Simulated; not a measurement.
Comparisons within one model: k.p theory built from an empirical-pseudopotential calculation at Gamma. A value that a table varies takes the place of the one given here.

Empirical pseudopotential on the fcc lattice, atoms at +/- tau, tau = a (1,1,1)/8, no spin-orbit coupling. H(G,G') = c (2 pi/a)^2 |k + G|^2 delta + VS(q) cos(q.tau) + i VA(q) sin(q.tau), q = G - G', c = hbar^2/2m0; k and G in units of 2 pi/a; VS at |q|^2 = 3, 8, 11 and VA at 3, 4, 11, in rydberg, zero elsewhere. The basis is fixed: all 113 G with |G|^2 up to Gcut. Energies are counted from the fourth level at Gamma.

k.p in the lowest n states at Gamma: H_nm = (E_n + c k^2) delta + 2 c k.<n|G|m>, k in 1/angstrom; with all states of the basis it is exact.

Empirical pseudopotential on the fcc lattice, atoms at +/- tau, tau = a (1,1,1)/8, no spin-orbit coupling. H(G,G') = c (2 pi/a)^2 |k + G|^2 delta + VS(q) cos(q.tau) + i VA(q) sin(q.tau), q = G - G', c = hbar^2/2m0; k and G in units of 2 pi/a; VS at |q|^2 = 3, 8, 11 and VA at 3, 4, 11, in rydberg, zero elsewhere. The basis holds all G with |G|^2 up to a cut-off. Energies are counted from the fourth level at Gamma.

For a multiplet A of d_A states, W(B) = (4 c/(3 d_A)) sum over n in A, m in B and i = x, y, z of |<n|G_i|m>|^2 (G in 1/angstrom, <n|G_i|m> = sum_G c_n(G)* G_i c_m(G)); the mean inverse mass of A is 1 + sum_B W(B)/(E_A - E_B). Multiplets with W = 0 are left out.

Valence parameters: D(u) = c + 4 c^2 sum_m <n|u.G|m><m|u.G|n'>/(0 - E_m) on the valence triplet, in units of c, has eigenvalues L, M, M along [100] and (L + 2M + 2N)/3, (L + 2M - N)/3 twice along [111]; g1 = -(L + 2M)/3, g2 = -(L - M)/6, g3 = -N/6.

Constants: hbar^2/2m0 = 3.80998211 eV angstrom^2; Ry = 13.60569312 eV.

Inputs chosen for the exercise (near those of GaAs; the results hold for these values, not for the real material): a = 5.642 angstrom (lattice constant); VS = (-0.225, 0.012, 0.06) Ry (symmetric form factors); VA = (0.071, 0.051, 0.01) Ry (antisymmetric form factors); Gcut = 20 (2 pi/a)^2 (largest |G|^2 of the fixed basis); VS3 = -0.225 Ry; VS8 = 0.012 Ry; VS11 = 0.06 Ry; VA3 = 0.071 Ry; VA4 = 0.051 Ry; VA11 = 0.01 Ry.

## How many bands a k.p model needs: band 4 from Gamma to X

Band 4 (counted from below) at k = f (1, 0, 0) 2 pi/a; n ends on whole multiplets.

Energies (eV):
```
f       n = 8  n = 15  n = 27  n = 113 (exact)
0.000   0.000   0.000   0.000            0.000
0.125  -0.152  -0.155  -0.157           -0.157
0.250  -0.508  -0.527  -0.538           -0.538
0.375  -0.908  -0.969  -0.993           -0.994
0.500  -1.259  -1.384  -1.427           -1.430
0.625  -1.515  -1.722  -1.791           -1.797
0.750  -1.652  -1.957  -2.061           -2.071
0.875  -1.661  -2.076  -2.224           -2.239
1.000  -1.534  -2.069  -2.271           -2.295
```

With n = 8 the band stays within 0.05 eV of the exact one up to f = 0.250 (error at X: +0.761 eV). With n = 15 the band stays within 0.05 eV of the exact one up to f = 0.500 (error at X: +0.226 eV). With n = 27 the band stays within 0.05 eV of the exact one over the whole line (error at X: +0.023 eV). A smaller basis can only raise a level.

## Convergence with the plane-wave basis

E_s is the lowest empty singlet, Ep its W to the valence triplet, m its mass.

Results:
```
cut-off  plane waves  E_s (eV)  Ep (eV)  m (m0)    g1    g2    g3
8                 27     1.469    17.95  0.0759  5.69  1.69  2.43
11                51     1.484    18.28  0.0753  5.69  1.78  2.40
12                59     1.520    18.27  0.0771  5.67  1.71  2.37
16                65     1.520    18.28  0.0770  5.69  1.71  2.37
19                89     1.519    18.28  0.0769  5.69  1.71  2.37
20               113     1.523    18.28  0.0772  5.68  1.70  2.37
24               137     1.524    18.28  0.0772  5.67  1.70  2.37
```

Against the last row, E_s errs most, by -0.055 eV, at cut-off 8, and by -0.001 eV in the last row but one. Ep varies by 1.8 % over the table and m by 2.4 %: the mass, near E_s/Ep, inherits the errors of both. Local form factors fix the converged values only roughly. The gap is a difference of two levels, so it need not converge steadily, and here it does not.

## What each form factor does (empirical-pseudopotential levels)

Lowest empty singlet and triplet at Gamma and the valence width there (fixed basis); lowest empty level at X = (1,0,0) and L = (1/2,1/2,1/2) from the valence top, these levels and that top with all |k + G|^2 up to 21. Singlet and triplet count orbital degeneracy. VS3 is VS at |q|^2 = 3, and so on. The row for a keeps the form factors fixed, so it is no model of a real expansion, which changes them too. Each row changes one parameter from the base and keeps the others.

Results:
```
case                singlet (eV)  triplet (eV)  X (eV)  L (eV)  width (eV)
base                       1.523         4.382   1.630   1.678      12.232
a = 5.698 angstrom         1.564         4.406   1.765   1.761      11.969
VS3 = -0.235 Ry            1.509         4.514   1.886   1.784      12.222
VS8 = 0.002 Ry             1.079         4.462   1.590   1.465      12.383
VS11 = 0.05 Ry             1.036         4.228   1.391   1.359      12.438
VA3 = 0.061 Ry             1.439         4.268   1.429   1.591      12.206
VA4 = 0.041 Ry             1.522         4.203   1.648   1.517      12.208
VA11 = 0 Ry                1.748         4.392   1.749   1.753      12.155
```

The largest shifts from the base row, up to three for each result and ties (the steps differ in size, so this ranks the rows, not the parameters). singlet (eV): VS11 -0.487, VS8 -0.443, VA11 +0.225. triplet (eV): VA4 -0.179, VS11 -0.154, VS3 +0.132. X (eV): VS3 +0.256, VS11 -0.239, VA3 -0.201. L (eV): VS11 -0.319, VS8 -0.212, VA4 -0.160. width (eV): a -0.263, VS11 +0.206, VS8 +0.151.

Run: a small program, `OMP_NUM_THREADS=1 python calculate.py 1050413 1050414 out.jsonl`; Intel(R) Xeon(R) Processor @ 2.30GHz, one thread, shared host; about 0.6 s of CPU time with all checks.
